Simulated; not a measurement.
Silicon, its oxide and volatile SiO: active and passive oxidation, oxide removal in vacuum and hydrogen: one step, computed by a small program. Command: `OMP_NUM_THREADS=1 python calculate.py 3022370 3022371 out.jsonl sioeq walk`. One thread of a shared host (Intel(R) Xeon(R) Processor @ 2.30GHz), about 0.01 s of CPU time with the checks.

Ideal gases, pure solids, standard pressure 1e5 Pa; N_Si = 49.9 atoms/nm^3, N_ox = 22.1 SiO2/nm^3, masses SiO 44.085 u and O2 31.998 u.

Problem. Active or passive. At the Si/SiO2 contact p_eq(SiO) = 1e5 Pa x exp[-(dH - T dS)/(2 R T)]. Wagner's model: across one boundary layer the oxidant flows in and SiO out, 2 Si + O2 -> 2 SiO, so p_SiO(surface) = 2 p_ox/ratio of diffusivities. Oxide forms when this reaches p_eq: p_c = (1/2) [D(SiO)/D(ox)] p_eq. D = D0 (T/273)^1.75 (1e5/p); etch rate when active = 2 D p_ox/(delta k_B T N_Si). The oxidant pressure at the surface is taken as zero. p_ox = y p.

Inputs (values chosen for the exercise, modelled on the Si-O-H system):

| quantity | value | unit |
|---|---|---|
| dH of Si + SiO2 -> 2 SiO(g) | 687.6 | kJ/mol |
| dS of Si + SiO2 -> 2 SiO(g) | 339 | J/(mol K) |
| temperature T | 1490 | K |
| total pressure p | 1000 | Pa |
| oxidant fraction y | 110 | ppm |
| gas diffusivity of the oxidant at 273 K and 1e5 Pa | 0.17 | cm^2/s |
| diffusivity ratio D(SiO)/D(oxidant) | 0.79 | - |
| boundary layer delta | 1.3 | cm |

Ambient: O2 in an inert gas.

Constants: R = 8.314462618 J/(mol K); k_B = 1.380649e-23 J/K.

Give: oxidant pressure p_ox; critical pressure p_c; p_ox/p_c; etch rate at min(p_ox, p_c); temperature above which the surface stays bare.

Solution.

oxidant pressure p_ox = 0.11 Pa

critical pressure p_c = 25.00 Pa

p_ox/p_c = 0.004400

etch rate at min(p_ox, p_c) = 32.77 nm/min

temperature above which the surface stays bare = 1246 K

Active: the surface is free of oxide and is etched in step with the oxidant pressure.
